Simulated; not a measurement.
Worked calculation: diffusion-limited precipitation (Ham) of oxygen in silicon, with curvature and internal gettering. Computed by a small Python program that keeps every step. Command: `OMP_NUM_THREADS=1 python calculate.py 3017815 3017816 out.jsonl oxyprecip walk`. One thread of a shared host (Intel(R) Xeon(R) Processor @ 2.30GHz), about 0.03 s of CPU time with the checks. Intermediate numbers are printed to about 7 digits and carried at full precision; extremes and crossings named in words are read from the listed rows.

N equal spheres grow from a supersaturated solution; each draws the steady flux of an isolated sphere, and the matrix concentration C falls as they grow.

Inputs (values chosen for the exercise, modelled on interstitial oxygen and iron in Czochralski silicon):
```
quantity                                 value    unit
oxygen concentration C0                8.6e+17  1/cm^3
solubility prefactor                   8.4e+22  1/cm^3
solubility energy                         1.51      eV
diffusion prefactor                       0.13  cm^2/s
diffusion energy                          2.52      eV
oxygen density in the precipitate C_p  4.6e+22  1/cm^3
interface energy gamma                    0.52   J/m^2
precipitate density N                  8.8e+08  1/cm^3
starting radius r0                        0.93      nm
temperature T                              825       C
time t                                       7       h
metal diffusion prefactor               0.0008  cm^2/s
metal diffusion energy                   0.654      eV
gettering temperature T_g                  700       C
```

Constants: k_B = 8.617333262e-05 eV/K; k_B = 1.380649e-23 J/K.

## Solubility, diffusivity and critical radius

C* and D are prefactor x exp(-energy/(k_B T)); S = C0/C*; capillary length l = 2 gamma/(C_p k_B T); critical radius r_c = l/ln S (strain ignored). Temperatures in kelvin are T(C) + 273.15.

solubility C* = 9.871508e+15 1/cm^3

diffusivity D = 3.538500e-13 cm^2/s

supersaturation S = 87.11942

capillary length l = 1.491182 nm

critical radius r_c = 0.3338008 nm

r0 is 2.79 times r_c, so the particles grow. Caution: a critical radius of a few angstrom is a cluster of a few atoms, where a continuum interface energy is only a guide.

## Ham scales

Final radius without curvature: r_f = (r0^3 + 3 (C0 - C*)/(4 pi N C_p))^(1/3); time constant tau = 1/(4 pi N D r_f). Early law: r^2 = r0^2 + 2 D t (C0 - C*)/C_p.

final radius r_f = 171.1533 nm

time constant tau = 4147.635 h

radius from the early law = 5.815848 nm

## Growth for the time t

dr/dt = D (C - C* exp(l/r))/(C_p r), C = C0 - (4 pi/3) N C_p (r^3 - r0^3), integrated adaptively (tolerance 1e-10); oxygen precipitated = C0 - C, its share of the excess = (C0 - C)/(C0 - C*).

radius r = 5.795695 nm

oxygen precipitated = 3.287362e+13 1/cm^3

share of the excess precipitated = 3.866900e-05

t/tau = 0.00169: depletion is not yet felt.

## Full kinetics against the limiting laws

Share precipitated = (4 pi/3) N C_p (r^3 - r0^3)/(C0 - C*). Early law as above; Avrami form 1 - exp(-(2t/(3 tau))^(3/2)), which has the early slope for r0 = 0; late law 1 - share proportional to exp(-t/tau). Early-law shares above 1 are formal, as that law ignores depletion.

Course of precipitation:
```
t/tau     t (h)    r (nm)   share, full  share, early law  share, Avrami
0.03     124.43   24.1901  2.823138e-03      2.834532e-03   2.824431e-03
0.10     414.76   44.0317  1.702690e-02      1.722453e-02   1.706596e-02
0.20     829.53   61.8848  4.727109e-02      4.870246e-02   4.752027e-02
0.40    1659.05   86.0255  1.269771e-01      1.377288e-01   1.286452e-01
0.70    2903.34  110.0543  2.658678e-01      3.188241e-01   2.729747e-01
1.00    4147.64  126.5046  4.037974e-01      5.443670e-01   4.197702e-01
1.50    6221.45  144.3126  5.994561e-01      1.000044e+00   6.321206e-01
2.00    8295.27  154.9188  7.415786e-01      1.539652e+00   7.855333e-01
3.00   12442.91  165.1852  8.989955e-01      2.828489e+00   9.408943e-01
4.00   16590.54  168.9543  9.619493e-01      4.354720e+00   9.871530e-01
```

The share grows as t^1.47 between the second and third rows (3/2 for negligible r0). The early law is within 10 % in 4 of the 10 rows. Between the last rows 1 - share decays at a rate 0.98/tau (1/tau in the late limit without curvature). The Avrami form gives 0.632 against 0.599 at 1.5 tau and 0.987 against 0.962 at 4 tau; its exponent keeps growing as t^(3/2), and it leaves out the curvature that keeps some oxygen in solution.

## Gettering of a fast metal

The precipitates act as perfect sinks: tau_g = 1/(4 pi N r D_m) with r after the time t, D_m = prefactor x exp(-energy/(k_B T_g)); mean spacing N^(-1/3).

metal diffusivity D_m = 3.281975e-07 cm^2/s

gettering time tau_g = 475.4082 s

mean spacing = 10.43532 um

Caution: one size class, no nucleation, no strain and no self-interstitials: real distributions coarsen, and the sinks work only while the metal is supersaturated.

Checks made by the program: integration without curvature against Ham's closed form (relative difference 2e-10).
